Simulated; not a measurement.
Worked calculation: leakage currents through a thin dielectric. Computed by a small Python program that keeps every step. Command: `OMP_NUM_THREADS=1 python calculate.py 3005427 3005428 out.jsonl leak walk`. One thread of a shared host (Intel(R) Xeon(R) Processor @ 2.30GHz), about 0.01 s of CPU time with the checks. Intermediate numbers are printed to about 6 digits and carried at full precision; extremes and crossings named in words are read from the listed rows.

Electrons leave an electrode with Fermi energy E_F above its band bottom; barriers are counted from the Fermi level, and both electrodes are alike.

Inputs (values chosen for the exercise, modelled on TiO2): barrier height phi_B = 0.605 eV; tunnelling mass m = 0.48 m_0; static permittivity k = 50.3; optical permittivity k_o = 6.26; trap depth phi_t = 0.44 eV; Poole-Frenkel prefactor sigma_0 = 0.0011 S/cm; thickness t = 4.1 nm; electrode Fermi energy E_F = 5.7 eV; electrode mass m_e = 0.5 m_0; voltage V = 0.8 V; temperature T = 77 K.

Stack: single layer.

Constants: m_0 = 9.1093837015e-31 kg; e = 1.602176634e-19 C; hbar = 1.054571817e-34 J s; k_B = 8.617333262e-05 eV/K; k_B = 1.380649e-23 J/K; eps_0 = 8.8541878128e-12 F/m; h = 6.62607015e-34 J s.

## Fields

Field F = V/t; equivalent oxide thickness 3.9 t/k.

field F = 1.95122 MV/cm

equivalent oxide thickness = 0.317893 nm

## Transmission at the Fermi level

WKB: a layer of mass m, field F and barrier b(x) = b_0 - e F x gives the exponent (4 sqrt(2 m)/(3 hbar e F)) [b_0^(3/2) - max(b_0 - e F t, 0)^(3/2)] for b_0 > 0; b_0 = barrier - (E - E_F); the transmission is D(E) = exp(-sum of exponents), without image force.

exponent of the dielectric = 11.4137

transmission D(E_F) = 1.10436e-05

At E_F the barrier of the dielectric is triangular (Fowler-Nordheim tunnelling): its far edge lies below E_F.

## Tunnel current

Tsu-Esaki: J = (e m_e k_B T/(2 pi^2 hbar^3)) int D(E) ln[(1 + exp((E_F - E)/k_B T))/(1 + exp((E_F - eV - E)/k_B T))] dE over the normal energy E (its change with the mass at an interface is neglected) from max(0, E_F - 3 eV) to E_F + largest barrier, by 100 Gauss-Legendre points in each part, split at E_F - 0.3 eV (if inside the range) and E_F + 8 k_B T. The mean energy weights E - E_F by the integrand.

tunnel current density = 110.457 A/cm^2

mean energy of the current above E_F = -0.0625042 eV

The current flows close to or below E_F.

## Thermal currents

Schottky emission J = A T^2 exp(-(phi_B - sqrt(e^3 F/(4 pi k_o eps_0)))/k_B T), A = 4 pi e m k_B^2/h^3 with the tunnelling mass; Poole-Frenkel J = sigma_0 F exp(-(phi_t - sqrt(e^3 F/(pi k_o eps_0)))/k_B T); both use the field F of the dielectric.

Schottky lowering = 0.211857 eV

Poole-Frenkel lowering = 0.423713 eV

Schottky current density = 6.34065e-21 A/cm^2

Poole-Frenkel current density = 184.369 A/cm^2

The Poole-Frenkel lowering is twice the Schottky one, because the charge of a trap is fixed while an image charge moves with the electron.

## Which mechanism rules?

The formulas are those given above.

Current densities (A/cm^2):
```
V (V)  F (MV/cm)   tunnelling     Schottky  Poole-Frenkel
0.16     0.39024  1.56140e-02  1.37088e-28    1.72364e-14
0.28     0.68293  5.34965e-02  1.37792e-26    3.04743e-10
0.40     0.97561  1.95514e-01  5.50517e-25    6.94915e-07
0.56     1.36585  1.46842e+00  3.44511e-23    3.80999e-03
0.68     1.65854  1.19689e+01  5.24718e-22    1.07323e+00
0.80     1.95122  1.10457e+02  6.34065e-21    1.84369e+02
```

The largest current is tunnelling from 0.160 to 0.680, Poole-Frenkel at 0.800 V. Over the table tunnelling grows by 3.8 decades, Schottky by 7.7 and Poole-Frenkel by 16.0. A plot of ln(J/F) against sqrt(F) for the Poole-Frenkel column has the slope 45.71 per sqrt(MV/cm), from which k_o follows; reading it as Schottky emission would give about k_o/4.

Checks made by the program: energy integral against adaptive quadrature (relative difference 5e-07).
